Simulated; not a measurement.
# From one set of inputs to another, one input at a time

Model: crystal pulling from the melt: segregation, interface stability, heat balance and point-defect regime. Computed by a small Python program. Command: `OMP_NUM_THREADS=1 python calculate.py 3029151 3029152 out.jsonl pull ladder`. One thread of a shared host (Intel(R) Xeon(R) Processor @ 2.30GHz), about 0.04 s of CPU time with the checks.

A dilute solute; steady pulling with a flat interface unless it is found unstable.

The inputs printed are set A. Set A is modelled on germanium in silicon; the values taken over come from a set modelled on phosphorus in silicon. Inputs not listed in the table keep their values of set A, so the rows need not describe a real material.

Inputs (values chosen for the exercise, modelled on germanium in silicon):
```
quantity                         value          unit
equilibrium coefficient k0        0.32             -
initial melt concentration C0  1.8e+18        1/cm^3
diffusivity in the melt D      0.00035        cm^2/s
kinematic viscosity nu           0.003        cm^2/s
crystal rotation                    12           rpm
pull rate V                        1.5        mm/min
gradient in the melt G_L            15          K/cm
solid conductivity k_S            23.7       W/(m K)
melt conductivity k_L             59.5       W/(m K)
latent heat per volume L          4170        J/cm^3
melting point T_m                 1685             K
interface energy gamma             0.4         J/m^2
frozen fraction g                 0.13             -
critical ratio xi_c               0.13  mm^2/(min K)
```

Loss from the melt surface: none.

Constants: k_B = 1.380649e-23 J/K.

Method:
- delta = 1.61 D^(1/3) nu^(1/6) omega^(-1/2), omega = 2 pi rpm/60; k_eff = k0/[k0 + (1 - k0) exp(-V delta/D)] (Burton, Prim and Slichter); the melt at the interface is enriched by k_eff/k0.
- Axial profile: C_s = k_eff C0 (1 - g)^(k_eff - 1); bulk melt C_L = C_s/k_eff. Usable fraction: the g at which C_s has changed by 30 % from its first value (0.99 at most).
- k_S G_S = k_L G_L + L V; the largest rate for this G_S, with G_L = 0, is k_S G_S/L. Voronkov: the crystal grows vacancy-rich if V/G_S > xi_c and interstitial-rich if below; at fixed G_L the neutral rate solves V = xi_c G_S(V).
- Liquidus slope per concentration (van 't Hoff): |m| = k_B T_m^2 (1 - k0)/L. Solute gradient at the interface: G_C = (V/D) C_s (1 - k0)/k0. Constitutional supercooling sets in when |m| G_C > G_L. Critical C_s from the equality.
- Mullins-Sekerka for a thick solute layer: a ripple of wave number w grows if S(w) = -Gam w^2 - G* + |m| G_C (w* - V/D)/(w* - (1 - k0) V/D) > 0, Gam = gamma T_m/L, G* = (k_S G_S + k_L G_L)/(k_S + k_L), w* = V/(2D) + sqrt((V/(2D))^2 + w^2).
- The critical C_s is that at which the maximum of S over w is zero.

Each row keeps all changes above it:
```
input moved                                from       to   k_eff  usable fraction  wavelength at onset (micrometre)
set A                                         -        -  0.3824           0.3461                             462.3
initial melt concentration C0 (1/cm^3)  1.8e+18  8.3e+17  0.3824           0.3461                             462.3
equilibrium coefficient k0                 0.32     0.37  0.4359           0.3719                             440.9
solid conductivity k_S (W/(m K))           23.7     23.3  0.4359           0.3719                             440.2
pull rate V (mm/min)                        1.5      1.6  0.4404           0.3743                             427.2
interface energy gamma (J/m^2)              0.4     0.39  0.4404           0.3743                             423.6
melt conductivity k_L (W/(m K))            59.5     59.2  0.4404           0.3743                             423.6
crystal rotation (rpm)                       12        5  0.4804           0.3964                             423.6
```

Which inputs carry the difference?

k_eff goes from 0.382 to 0.480, a factor 1.26 in all. The largest single move comes from equilibrium coefficient k0 (a factor 1.14). Usable fraction goes from 0.346 to 0.396, a factor 1.15 in all. The largest single move comes from equilibrium coefficient k0 (a factor 1.07). Wavelength at onset goes from 462 to 424, a factor 0.916 in all. The largest single move comes from equilibrium coefficient k0 (a factor 0.954). The single moves hold for this order of the switches; the total does not depend on the order.

Caution (rows set A, initial melt concentration C0, equilibrium coefficient k0, solid conductivity k_S, pull rate V, interface energy gamma, melt conductivity k_L): the onset wavelength exceeds the stirred boundary layer, so flow cuts off the solute field assumed in this theory.

Extremes, crossings and ranges named in words are read from the listed rows.
